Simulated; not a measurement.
Worked calculation: Ellingham lines: oxide stability, oxygen pressures, gas ratios and reactions at interfaces. Computed by a small Python program that keeps every step. Command: `OMP_NUM_THREADS=1 python calculate.py 3018886 3018887 out.jsonl elling walk`. One thread of a shared host (Intel(R) Xeon(R) Processor @ 2.30GHz), about 0.01 s of CPU time with the checks. Intermediate numbers are printed to about 6 digits and carried at full precision; extremes and crossings named in words are read from the listed rows.

dG = dH - T dS with constant dH and dS, pure solids at unit activity unless said otherwise, pressures in bar. The gas reaction is 2 H2 + O2 -> 2 H2O. Melting, changes of phase, lower oxides and carbides, which would bend or add lines, are left out.

Inputs (values chosen for the exercise, modelled on NiO (oxide 1) and SiO2 (oxide 2)):

| quantity | value | unit |
|---|---|---|
| dH of oxide 1 | -466.3 | kJ/mol O2 |
| dS of oxide 1 | -175 | J/(mol K) |
| dH of oxide 2 | -912.2 | kJ/mol O2 |
| dS of oxide 2 | -173 | J/(mol K) |
| dH of the gas reaction | -492 | kJ/mol O2 |
| dS of the gas reaction | -110 | J/(mol K) |
| metal atoms per O2 in oxide 1, n | 2 | - |
| activity of metal 1 in an alloy | 0.0018 | - |
| temperature T | 775 | K |
| gas ratio supplied, reducing over oxidising | 1.7e+06 | - |
| dH of 2 C + O2 -> 2 CO | -223 | kJ/mol O2 |
| dS of 2 C + O2 -> 2 CO | 175 | J/(mol K) |

Reactions per mole of O2: 2 Ni + O2 -> oxide 1; Si + O2 -> oxide 2. Gas buffer: H2/H2O.

Constants: R = 8.314462618 J/(mol K).

## Free energies and dissociation pressures

dG = dH - T dS; metal and oxide coexist at log10 p(O2) = dG/(R T ln 10).

dG of oxide 1 = -330.675 kJ/mol O2

dG of oxide 2 = -778.125 kJ/mol O2

log10 p(O2) of oxide 1 = -22.2869

log10 p(O2) of oxide 2 = -52.4442

Oxide 2 lies lower, so its metal takes oxygen from the other oxide. Such pressures are far below any vacuum and are set only by buffers.

## Displacement at an interface

Metal 2 + oxide 1 -> metal 1 + oxide 2 has dG_x = dG_2 - dG_1 per mole of O2 moved. With metal 1 dissolved at activity a the reaction gains n R T ln a; it is at equilibrium for log10 a* = -dG_x/(n R T ln 10). The lines cross at T_x = (dH_2 - dH_1)/(dS_2 - dS_1).

dG_x, pure metals = -447.45 kJ/mol O2

dG_x at the activity a = -528.898 kJ/mol O2

log10 a* = 15.0787

Crossing temperature T_x: none between 300 and 2500 K

Metal 2 reduces oxide 1 at any activity of metal 1 up to 1, since a* is not below 1: an interlayer of oxide 2 grows. Compounds of the two metals and mixed oxides are left out and can change the verdict.

## The gas buffer

log10 p(O2) of the gas = dG_gas/(R T ln 10) - 2 log10(ratio); an oxide is in equilibrium with the ratio log10 r* = (dG_gas - dG_oxide)/(2 R T ln 10).

dG of the gas reaction = -406.75 kJ/mol O2

log10 p(O2) of the gas = -39.8751

log10 r* of oxide 1 = -2.56366

log10 r* of oxide 2 = 12.5150

The gas oxidises metal 2 and keeps metal 1 clean: selective oxidation. The window for selective oxidation is 15.08 decades of the ratio wide.

## Temperature at which the supplied gas reduces oxide 1; reduction by carbon

With r* the gas ratio in equilibrium with oxide 1 (a higher ratio reduces it), r* = ratio at T_r = (dH_gas - dH_1)/(dS_gas - dS_1 + 2 R ln ratio), given only if between 300 and 2500 K. Carbon reduces oxide 1 at 1 bar of CO above T_C = (dH_C - dH_1)/(dS_C - dS_1); log10 p(CO) at T = (dG_1 - dG_C)/(2 R T ln 10).

T_r: none between 300 and 2500 K

T_C = 695.143 K

log10 p(CO) = 0.941890

The CO line falls with T because the reaction makes gas, while oxide lines rise, so they cross. Pumping CO down to 1e-6 bar lowers T_C to 420 K, where kinetics, not equilibrium, decide.

## The diagram

dG = dH - T dS for each reaction; the gas line is dG_gas - 2 R T ln(ratio), that is R T ln p(O2) of the supplied gas; the ratio in equilibrium with an oxide is log10 r* = (dG_gas - dG_oxide)/(2 R T ln 10).

Lines (kJ/mol O2):

| T (K) | oxide 1 | oxide 2 | supplied gas | log10 r* 1 | log10 r* 2 |
|---|---|---|---|---|---|
| 500 | -378.80 | -825.70 | -556.280 | -3.04000 | 20.3032 |
| 650 | -352.55 | -799.75 | -575.565 | -2.73021 | 15.2382 |
| 800 | -326.30 | -773.80 | -594.849 | -2.53660 | 12.0725 |
| 950 | -300.05 | -747.85 | -614.133 | -2.40412 | 9.9065 |
| 1100 | -273.80 | -721.90 | -633.417 | -2.30778 | 8.3313 |
| 1250 | -247.55 | -695.95 | -652.701 | -2.23455 | 7.1341 |
| 1400 | -221.30 | -670.00 | -671.985 | -2.17702 | 6.1934 |
| 1600 | -186.30 | -635.40 | -697.697 | -2.11709 | 5.2136 |

Oxide 1 is reduced in the supplied gas at all these T. Oxide 2 is stable up to and reduced beyond a temperature between 1250 and 1400 K. The gap of log10 r* between the oxides goes from 23.3 to 7.3 decades: it is the difference in dG over 2 R T ln 10.

Checks made by the program: the equilibrium ratio against the equilibrium constant of the reduction (relative difference below 1e-10).
